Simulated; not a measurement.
MOS capacitor with interface traps: C-V stretch-out, conductance peak and subthreshold swing. From one set of inputs to another, one input at a time. Computed by a small Python program. Command: `OMP_NUM_THREADS=1 python calculate.py 3010519 3010520 out.jsonl mostraps ladder`. One thread of a shared host (Intel(R) Xeon(R) Processor @ 2.30GHz), about 0.01 s of CPU time with the checks.

Energies at the interface are counted from the valence band. psi > 0 means bending towards depletion, so the surface potential is -psi. Boltzmann statistics, full ionisation, no quantum confinement. Traps are neutral when filled up to E_n, with a sharp (zero-temperature) occupation.

The inputs printed are set A. Set A is modelled on germanium, with an insulator like HfO2; the values taken over come from a set modelled on germanium, with an insulator like SiO2. Inputs not listed in the table keep their values of set A, so the rows need not describe a real material.

Inputs (values chosen for the exercise, modelled on germanium, with an insulator like HfO2):
```
quantity                              value         unit
gap E_g                               0.678           eV
electron mass m_e                     0.221          m_0
valleys M_c                               4            -
hole mass m_h                         0.338          m_0
dielectric constant eps_s              16.1            -
doping N                            7.8e+15        cm^-3
insulator constant eps_ox              21.1            -
insulator thickness t_ox                 14           nm
work-function difference phi_ms        0.58            V
fixed charge N_f                    8.8e+11        cm^-2
trap density D_0                    5.5e+11  cm^-2 eV^-1
neutrality level E_n                  0.311           eV
capture cross-section sigma           3e-15         cm^2
band bending towards depletion psi      0.2            V
temperature T                           200            K
edge density D_1                    5.4e+12  cm^-2 eV^-1
tail width w                          0.086           eV
```

Substrate: n-type. Trap spectrum: U-shaped.

Constants: m_0 = 9.1093837015e-31 kg; k_B = 1.380649e-23 J/K; h = 6.62607015e-34 J s; k_B = 8.617333262e-05 eV/K; eps_0 = 8.8541878128e-12 F/m; e = 1.602176634e-19 C.

Method:
- N_c = 2 M_c (2 pi m_e k_B T/h^2)^(3/2) and N_v = 2 (2 pi m_h k_B T/h^2)^(3/2), masses in units of m_0.
- n_i = sqrt(N_c N_v) exp(-E_g/2 k_B T); E_F = E_g - k_B T ln(N_c/N); phi_B = (k_B T/e) ln(N/n_i); L_D = sqrt(eps_s eps_0 k_B T/(e^2 N)); C_ox = eps_ox eps_0/t_ox.
- With u = psi/k_B T and r = (n_i/N)^2: F = sqrt(exp(-u) + u - 1 + r (exp(u) - u - 1)); Q_s = +sign(u) sqrt(2) eps_s eps_0 (k_B T/e) F/L_D; C_s = (eps_s eps_0/(sqrt(2) L_D)) |1 - exp(-u) + r (exp(u) - 1)|/F; at high frequency, below strong inversion, the terms in r are dropped.
- D(E) = D_0 + D_1 [exp(-E/w) + exp(-(E_g - E)/w)].
- E_F at the interface is E_s = E_F - psi; Q_it = -e int from E_n to E_s of D(E) dE; C_it = e D(E_s) (per volt); V_G = phi_ms - psi - (Q_s + Q_it + e N_f)/C_ox.
- C_LF = [1/C_ox + 1/(C_s + C_it)]^-1; C_HF = [1/C_ox + 1/C_s(HF)]^-1; high-low estimate D = [(1/C_LF - 1/C_ox)^-1 - (1/C_HF - 1/C_ox)^-1]/e; stretch-out |dV_G/d psi| = 1 + (C_s + C_it)/C_ox; swing factor at this bending (the subthreshold swing when psi lies between phi_B and 2 phi_B) S = ln(10) (k_B T/e)(1 + (C_s(HF) + C_it)/C_ox).
- v = sqrt(3 k_B T/m) with the majority mass; surface density n_s = N exp(-psi/k_B T); tau = 1/(sigma v n_s); for a continuum of levels G_p/omega = C_it ln(1 + omega^2 tau^2)/(2 omega tau), which peaks at omega tau = 1.98, the frequency 1.98/(2 pi tau); potential fluctuations are left out.

Each row keeps all changes above it:
```
input moved                                from       to  swing factor S (mV/decade)  C_HF (microF/cm^2)  peak frequency (Hz)
set A                                         -        -                      45.424            0.066340               1364.9
dielectric constant eps_s                  16.1     15.9                      45.411            0.065948               1364.9
trap density D_0 (cm^-2 eV^-1)          5.5e+11  1.2e+11                      43.362            0.065948               1364.9
capture cross-section sigma (cm^2)        3e-15    2e-17                      43.362            0.065948                  9.1
edge density D_1 (cm^-2 eV^-1)          5.4e+12  2.2e+12                      42.744            0.065948                  9.1
insulator thickness t_ox (nm)                14      2.1                      40.143            0.068839                  9.1
fixed charge N_f (cm^-2)                8.8e+11  3.2e+11                      40.143            0.068839                  9.1
band bending towards depletion psi (V)      0.2     0.14                      40.241            0.083825                295.8
```

Where does the difference come from?

Swing factor S goes from 45.4 to 40.2, a factor 0.886 in all. The largest single move comes from insulator thickness t_ox (a factor 0.939). C_HF goes from 0.0663 to 0.0838, a factor 1.26 in all. The largest single move comes from band bending towards depletion psi (a factor 1.22). Peak frequency goes from 1360 to 296, a factor 0.217 in all. The largest single move comes from capture cross-section sigma (a factor 0.00667), and band bending towards depletion psi works against it (a factor 32.5). The single moves hold for this order of the switches; the total does not depend on the order.

Caution (rows set A, dielectric constant eps_s, trap density D_0, capture cross-section sigma, edge density D_1, insulator thickness t_ox, fixed charge N_f): near and beyond midgap the traps also exchange with the minority band, so this majority-carrier time constant and peak do not apply.

Extremes, crossings and ranges named in words are read from the listed rows.
